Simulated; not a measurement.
Carrier lifetime from Shockley-Read-Hall, radiative, Auger and surface recombination. Changing the temperature T. Computed by a small Python program. Command: `OMP_NUM_THREADS=1 python calculate.py 3031944 3031945 out.jsonl lifetime sweep`. One thread of a shared host (Intel(R) Xeon(R) Processor @ 2.30GHz), about 0.02 s of CPU time with the checks.

Energies are counted from the top of the valence band. Boltzmann statistics, full ionisation, and equal excess densities of electrons and holes.

Inputs (values chosen for the exercise, with bands modelled on 4H-SiC): gap E_g = 3.24 eV; electron mass m_e = 0.404 m_0; valleys M_c = 3; hole mass m_h = 1.93 m_0; doping N = 4.1e+14 cm^-3; trap level E_t = 2 eV; trap density N_t = 3.6e+14 cm^-3; electron cross-section sigma_n = 7.5e-15 cm^2; hole cross-section sigma_p = 1.3e-14 cm^2; radiative coefficient B = 1.7e-14 cm^3/s; Auger coefficient C_n = 1.3e-30 cm^6/s; Auger coefficient C_p = 1.4e-31 cm^6/s; excess density dn = 4.8e+17 cm^-3; generation rate G = 1.3e+19 cm^-3 s^-1; diffusion coefficient D = 2.9 cm^2/s.

Doping: n-type. Surface term: none.

Constants: m_0 = 9.1093837015e-31 kg; k_B = 1.380649e-23 J/K; h = 6.62607015e-34 J s; k_B = 8.617333262e-05 eV/K.

Method:
- N_c = 2 M_c (2 pi m_e k_B T/h^2)^(3/2) and N_v = 2 (2 pi m_h k_B T/h^2)^(3/2), masses in units of m_0.
- n_i = sqrt(N_c N_v) exp(-E_g/2 k_B T); majority density N/2 + sqrt(N^2/4 + n_i^2), minority density n_i^2 over it.
- v = sqrt(3 k_B T/m) with m_e or m_h; tau_n0 = 1/(sigma_n v_n N_t), tau_p0 = 1/(sigma_p v_p N_t); n1 = N_c exp(-(E_g - E_t)/k_B T), p1 = N_v exp(-E_t/k_B T).
- With n = n_0 + dn, p = p_0 + dn and U/dn = 1/tau: (n p - n_i^2)/dn = n_0 + p_0 + dn = s; 1/tau_SRH = s/[tau_p0 (n + n1) + tau_n0 (p + p1)]; 1/tau_rad = B s; 1/tau_Aug = (C_n n + C_p p) s; the rates add.
- Radiative efficiency = tau_eff/tau_rad; effective diffusion length = sqrt(D tau_eff).
- dn solves dn/tau_eff(dn) = G (60 bisections in ln dn between 1e-2 and 1e22 cm^-3); the splitting of the quasi-Fermi levels is k_B T ln(n p/n_i^2).

One run for each value:
```
temperature T (K)  tau_SRH at dn (s)  quasi-Fermi splitting under G (eV)  n_i (cm^-3)  effective lifetime at dn (s)
200                       5.5794e-08                              2.7493   2.9563e-22                    5.4754e-08
250                       4.9903e-08                              2.6098   6.0333e-14                    4.9070e-08
300                       4.5555e-08                              2.4672   2.1993e-08                    4.4860e-08
350                       4.2176e-08                              2.3222   2.1406e-04                    4.1579e-08
450                       3.7196e-08                              2.0258   4.7646e+01                    3.6731e-08
500                       3.5287e-08                              1.8750   3.6390e+03                    3.4868e-08
```

Give the missing row, temperature T (K) = 400.

Computed row:
```
temperature T (K)  tau_SRH at dn (s)  quasi-Fermi splitting under G (eV)  n_i (cm^-3)  effective lifetime at dn (s)
400                       3.9452e-08                              2.1749   2.1547e-01                    3.8929e-08
```

Interpolating between the two neighbouring rows (linearly) misses most in n_i (cm^-3), by a factor of 110. Over the rows, tau_SRH at dn (s) falls from 5.58e-8 to 3.53e-8 (exponent d ln y / d ln x about -0.50 throughout); quasi-Fermi splitting under G (eV) falls from 2.75 to 1.88 (exponent d ln y / d ln x -0.23 between the first rows and -0.73 between the last); n_i (cm^-3) rises from 2.96e-22 to 3640 (exponent d ln y / d ln x 86 between the first rows and 41 between the last).

Caution (all rows): the trap density is not small against the doping, so trapped charge breaks the equality of the excess densities. Caution (all rows): beyond low injection D should be the ambipolar coefficient.
